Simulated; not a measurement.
# Image-sensor pixel with a pinned photodiode, signal and noise, step by step

Numbers from a small program (`OMP_NUM_THREADS=1 python calculate.py 2630106 2630107 out.jsonl`; about 0.01 s on one thread of a shared Intel Xeon 2.30GHz). Printed values are rounded.

A buried n layer between a heavily doped p+ surface layer and a p layer is emptied into a floating diffusion, read through a source follower with correlated double sampling (reset noise cancelled). One-dimensional abrupt junctions; no blooming, lag or crosstalk.

Inputs (values chosen for the exercise); material values close to those of silicon: temperature T = 273 K; band gap Eg = 1.13 eV; relative permittivity of the semiconductor eps_r = 11.9; conduction-band density of states at T Nc = 2.44e19 cm^-3; valence-band density of states at T Nv = 2.31e19 cm^-3; photodiode area A = 4.6 um^2; doping of the buried n layer Nn = 9e16 cm^-3; thickness of that layer a = 280 nm; doping of the p layer below Np = 5.4e15 cm^-3; built-in voltage Vb = 0.8 V; floating-diffusion capacitance Cf = 1.2 fF; usable swing of the floating diffusion dV = 1.2 V; source-follower gain As = 0.87; read noise at the output vn = 64 uV; absorption coefficient (light near 850 nm) al = 0.0518 1/um; optical loss before the silicon Rf = 0.22; dead layer x1 = 0.06 um; depth of collection x2 = 2.5 um; generation lifetime tg = 0.024 s; depleted depth Wd = 1.4 um; diffusion dark flux per ni^2 Jd = 3.1e6 x 1e-20 cm^4/s; gain non-uniformity pr = 0.6 %; exposure ti = 10 ms; photons on the photodiode per exposure Ph = 4400.

Constants: q = 1.602176634e-19 C, kB = 1.380649e-23 J/K, Vt = kB T/q, eps0 = 8.8541878128e-14 F/cm where lengths are in cm. Results are converted to the units shown.

## Pinning voltage and diode capacity

With k = 1 + Nn/Np, the two depletion regions meet at depth x = a sqrt(k)/(1 + sqrt(k)) from the p+ side; pinning voltage Vp = q Nn x^2/(2 eps0 eps_r) - Vb. Electrons in the diode at zero bias: Nn A [a - x0 (1 + 1/sqrt(k))], x0 = sqrt(2 eps0 eps_r Vb/(q Nn)).

k = 17.66667
x = 226.1867 nm
Vp = 2.700752 V
diode capacity = 60505.59 electrons

## Full well, conversion gain and read noise

Floating-diffusion limit Cf dV/q; full well FW is the smaller of the two; conversion gain CG = q As/Cf; read noise in electrons vn/CG. Reset noise sqrt(kB T Cf)/q is listed for comparison.

floating-diffusion limit = 8987.773 electrons
FW = 8987.773 electrons
CG = 116.1578 uV/electron
read noise = 0.5509746 electrons
reset noise = 13.27404 electrons

The floating diffusion limits the full well. Without double sampling the reset noise would be 24.1 times the read noise.

## Quantum efficiency and dark current

QE = (1 - Rf)[exp(-al x1) - exp(-al x2)]. ni = sqrt(Nc Nv) exp(-Eg/(2 Vt)), Eg in volts; dark rates ni Wd A/tg (generation) and Jd ni^2 A (diffusion).

QE = 0.09232254
ni = 8.814359e8 cm^-3
generation rate = 0.2365186 electrons/s
diffusion rate = 0.001107901 electrons/s

Of the light that enters, 0.31 % is lost in the dead layer and 88 % passes the collecting depth.

## Noise budget

Signal S = QE Ph; variance = S + dark rate x ti + (read noise)^2 + (pr S)^2; SNR = 20 log10(S/noise); dynamic range 20 log10(FW/noise at S = 0).

S = 406.2192 electrons
variances (electrons^2): photon shot 406.2192, dark shot 0.002376265, read 0.3035730, non-uniformity 5.940505
noise = 20.30925 electrons
SNR = 26.02133 dB
dynamic range = 84.21655 dB

The largest part, 98.5 % of the variance, is photon shot noise.
